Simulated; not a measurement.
# Interface traps by the conductance method, a continuum of levels, step by step

A small program, about 0.02 s, one thread, Intel Xeon 2.30GHz (shared host): `OMP_NUM_THREADS=1 python calculate.py 2030113 2030114 out.jsonl` Printed values are rounded.

MOS capacitor on an n-type substrate; psi is the band bending, negative in depletion; only majority carriers are counted. The traps exchange electrons with the conduction band; their admittance lies in parallel with Cd, and that pair in series with Cox and Rs. w = 2 pi f.

Parameters, values chosen for the exercise; band and dielectric values close to those of silicon: temperature T = 350 K; relative permittivity eps_r = 11.9; donor density Nd = 4.2e16 cm^-3; equivalent oxide thickness EOT = 1.9 nm; band bending psi ps = -0.232 V; capture cross-section for electrons sn = 1.2e-17 cm^2; thermal velocity vth = 2.5e7 cm/s; interface trap density Dit = 9.8e10 cm^-2 eV^-1; series resistance times area Rs = 0 ohm cm^2; signal frequency f = 1100 Hz.

Constants: q = 1.602176634e-19 C, kB = 1.380649e-23 J/K, Vt = kB T/q, eps0 = 8.8541878128e-14 F/cm where lengths are in cm. Results are converted to the units shown.

## Capacitances and time constant

Cox = 3.9 eps0/EOT, LD = sqrt(eps0 eps_r Vt/(q Nd)), u = psi/Vt, Cd = (eps0 eps_r/(sqrt(2) LD)) |exp(u) - 1|/sqrt(exp(u) - u - 1); ns = Nd exp(u); tau = 1/(sn vth ns), Cit = q Dit (Dit per eV).

Cox = 1817.439 nF/cm^2
Cd = 132.4637 nF/cm^2
ns = 1.916886e13 cm^-3
tau = 1.738931e-4 s
Cit = 15.70133 nF/cm^2

## Parallel conductance and capacitance

With x = w tau: Gp/w = Cit ln(1 + x^2)/(2 x), Cp = Cd + Cit arctan(x)/x.

x = 1.201863
Gp/w = 5.838571 nF/cm^2
Cp = 143.9186 nF/cm^2

The peak of Gp/w lies at x = 1.98 with the height 0.402 Cit; this frequency gives 0.372 Cit.

## What the bridge reads

Z = Rs + 1/(i w Cox) + 1/(Gp + i w Cp); the bridge reads 1/Z = Gm + i w Cm.

Cm = 133.3732 nF/cm^2
Gm/w = 5.013128 nF/cm^2

## Extraction from the readings

Ignoring Rs: Gp/w = w Cox^2 Gm/[Gm^2 + w^2 (Cox - Cm)^2].

extracted Gp/w = 5.838571 nF/cm^2

With Rs = 0 this returns Gp/w exactly.
